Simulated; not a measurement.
## Image-sensor pixel with a pinned photodiode, signal and noise: effect of the temperature

A buried n layer between a heavily doped p+ surface layer and a p layer is emptied into a floating diffusion, read through a source follower with correlated double sampling (reset noise cancelled). One-dimensional abrupt junctions; no blooming, lag or crosstalk.

Nc and Nv are given at 300 K and scale as (T/300 K)^1.5; all else is fixed. With k = 1 + Nn/Np, the two depletion regions meet at depth x = a sqrt(k)/(1 + sqrt(k)) from the p+ side; pinning voltage Vp = q Nn x^2/(2 eps0 eps_r) - Vb. Electrons in the diode at zero bias: Nn A [a - x0 (1 + 1/sqrt(k))], x0 = sqrt(2 eps0 eps_r Vb/(q Nn)). Floating-diffusion limit Cf dV/q; full well FW is the smaller of the two; conversion gain CG = q As/Cf; read noise in electrons vn/CG. QE = (1 - Rf)[exp(-al x1) - exp(-al x2)]. ni = sqrt(Nc Nv) exp(-Eg/(2 Vt)), Eg in volts; dark rates ni Wd A/tg (generation) and Jd ni^2 A (diffusion). Signal S = QE Ph; variance = S + dark rate x ti + (vn/CG)^2 + (pr S)^2; SNR = 20 log10(S/noise); dynamic range 20 log10(FW/noise at S = 0).

Values chosen for this exercise; material values close to those of silicon: band gap Eg = 1.11 eV; relative permittivity of the semiconductor eps_r = 11.9; conduction-band density of states at the reference temperature Nc = 2.81e19 cm^-3; valence-band density of states at the reference temperature Nv = 2.66e19 cm^-3; photodiode area A = 4.6 um^2; doping of the buried n layer Nn = 1.3e17 cm^-3; thickness of that layer a = 170 nm; doping of the p layer below Np = 1.2e15 cm^-3; built-in voltage Vb = 0.8 V; floating-diffusion capacitance Cf = 0.52 fF; usable swing of the floating diffusion dV = 1 V; source-follower gain As = 0.86; read noise at the output vn = 97 uV; absorption coefficient (light near 750 nm) al = 0.124 1/um; optical loss before the silicon Rf = 0.16; dead layer x1 = 0.04 um; depth of collection x2 = 2.5 um; generation lifetime tg = 0.029 s; depleted depth Wd = 1.2 um; diffusion dark flux per ni^2 Jd = 2e6 x 1e-20 cm^4/s; gain non-uniformity pr = 1.1 %; exposure ti = 1 ms; photons on the photodiode per exposure Ph = 4200.

Constants: q = 1.602176634e-19 C, kB = 1.380649e-23 J/K, Vt = kB T/q, eps0 = 8.8541878128e-14 F/cm where lengths are in cm. Results are converted to the units shown.

The same in every row: Vp (V) = 1.580; FW (electrons) = 3246; read noise (electrons) = 0.3661; QE = 0.2197.

Results:
```
T (K)	dark rate (electrons/s)	SNR (dB)	dynamic range (dB)
253	0.03549	29.19	78.95
268	0.1614	29.19	78.95
283	0.6331	29.19	78.93
298	2.231	29.19	78.88
328	25.56	29.19	78.20
343	94.95	29.19	76.63
358	380.7	29.19	73.11
```

Estimate the missing row, T = 313 K.

Computed row:
```
T (K)	dark rate (electrons/s)	SNR (dB)	dynamic range (dB)
313	7.468	29.19	78.72
```

With this row back in the table: As T goes from 253 to 358 K, the SNR stays near 29.2 dB and the dynamic range falls from 79.0 to 73.1 dB. The dark rate rises from 0.0355 to 381 electrons/s; it doubles every 6.9 K between the first two rows and every 7.5 K between the last two.

A small program, about 0.01 s, one thread, Intel Xeon 2.30GHz (shared host): `OMP_NUM_THREADS=1 python calculate.py 2630018 2630019 out.jsonl`
